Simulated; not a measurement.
Low-temperature mobility of a two-dimensional electron gas with static screening: one step, computed by a small program. Command: `OMP_NUM_THREADS=1 python calculate.py 3015251 3015252 out.jsonl twodeg walk`. One thread of a shared host (Intel(R) Xeon(R) Processor @ 2.30GHz), about 0.01 s of CPU time with the checks.

One subband is filled, the gas is degenerate and scatters at the Fermi circle; one permittivity serves on both sides of the interface. All formulas are in SI units, masses times m_0. Piezoelectric and polar phonons are left out, and n_s is taken as set by a gate, independent of N_i.

Question. Fermi circle, screening and layer thickness. k_F = sqrt(2 pi n_s/g_v); E_F = hbar^2 k_F^2/(2 m); q_TF = g_v m e^2/(2 pi eps eps_0 hbar^2); Fang-Howard parameter b = [12 m_z e^2 (N_d + 11 n_s/32)/(eps eps_0 hbar^2)]^(1/3), mean depth 3/b; effective field F = e (N_d + n_s/2)/(eps eps_0).

Inputs (values chosen for the exercise, modelled on a GaN heterojunction):

| quantity | value | unit |
|---|---|---|
| in-plane mass m | 0.197 | m_0 |
| mass across the layer m_z | 0.197 | m_0 |
| permittivity eps | 9.59 | - |
| valley degeneracy g_v | 1 | - |
| sheet density n_s | 7e+12 | 1/cm^2 |
| depletion charge N_d | 4.4e+10 | 1/cm^2 |

Wave function: Fang-Howard. Roughness spectrum: exponential.

Constants: m_0 = 9.1093837015e-31 kg; e = 1.602176634e-19 C; eps_0 = 8.8541878128e-12 F/m; hbar = 1.054571817e-34 J s.

Give: k_F; E_F; q_TF; b; mean depth; effective field F.

Answer.

k_F = 0.66319 1/nm

E_F = 85.062 meV

q_TF = 0.77638 1/nm

b = 1.1278 1/nm

mean depth = 2.6601 nm

effective field F = 0.66871 MV/cm

q_TF/(2 k_F) = 0.59: screening is weak for back-scattering.
